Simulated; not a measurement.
# Interface traps by the conductance method, a continuum of levels, step by step

Numbers from a small program (`OMP_NUM_THREADS=1 python calculate.py 2030057 2030058 out.jsonl`; about 0.01 s on one thread of a shared Intel Xeon 2.30GHz). Printed values are rounded.

MOS capacitor on an n-type substrate; psi is the band bending, negative in depletion; only majority carriers are counted. The traps exchange electrons with the conduction band; their admittance lies in parallel with Cd, and that pair in series with Cox and Rs. w = 2 pi f.

Parameters, values chosen for the exercise; band and dielectric values close to those of silicon:
- T = 300 K (temperature)
- eps_r = 11.9 (relative permittivity)
- Nd = 6.5e15 cm^-3 (donor density)
- EOT = 15 nm (equivalent oxide thickness)
- ps = -0.279 V (band bending psi)
- sn = 2.8e-16 cm^2 (capture cross-section for electrons)
- vth = 2.3e7 cm/s (thermal velocity)
- Dit = 1.2e12 cm^-2 eV^-1 (interface trap density)
- Rs = 0 ohm cm^2 (series resistance times area)
- f = 470 Hz (signal frequency)

Constants: q = 1.602176634e-19 C, kB = 1.380649e-23 J/K, Vt = kB T/q, eps0 = 8.8541878128e-14 F/cm where lengths are in cm. Results are converted to the units shown.

## Capacitances and time constant

Cox = 3.9 eps0/EOT, LD = sqrt(eps0 eps_r Vt/(q Nd)), u = psi/Vt, Cd = (eps0 eps_r/(sqrt(2) LD)) |exp(u) - 1|/sqrt(exp(u) - u - 1); ns = Nd exp(u); tau = 1/(sn vth ns), Cit = q Dit (Dit per eV).

Cox = 230.2089 nF/cm^2
Cd = 46.55304 nF/cm^2
ns = 1.336348e11 cm^-3
tau = 0.001161969 s
Cit = 192.2612 nF/cm^2

## Parallel conductance and capacitance

With x = w tau: Gp/w = Cit ln(1 + x^2)/(2 x), Cp = Cd + Cit arctan(x)/x.

x = 3.431407
Gp/w = 71.36676 nF/cm^2
Cp = 118.6760 nF/cm^2

The peak of Gp/w lies at x = 1.98 with the height 0.402 Cit; this frequency gives 0.371 Cit.

## What the bridge reads

Z = Rs + 1/(i w Cox) + 1/(Gp + i w Cp); the bridge reads 1/Z = Gm + i w Cm.

Cm = 84.40822 nF/cm^2
Gm/w = 29.82451 nF/cm^2

## Extraction from the readings

Ignoring Rs: Gp/w = w Cox^2 Gm/[Gm^2 + w^2 (Cox - Cm)^2].

extracted Gp/w = 71.36676 nF/cm^2

With Rs = 0 this returns Gp/w exactly.
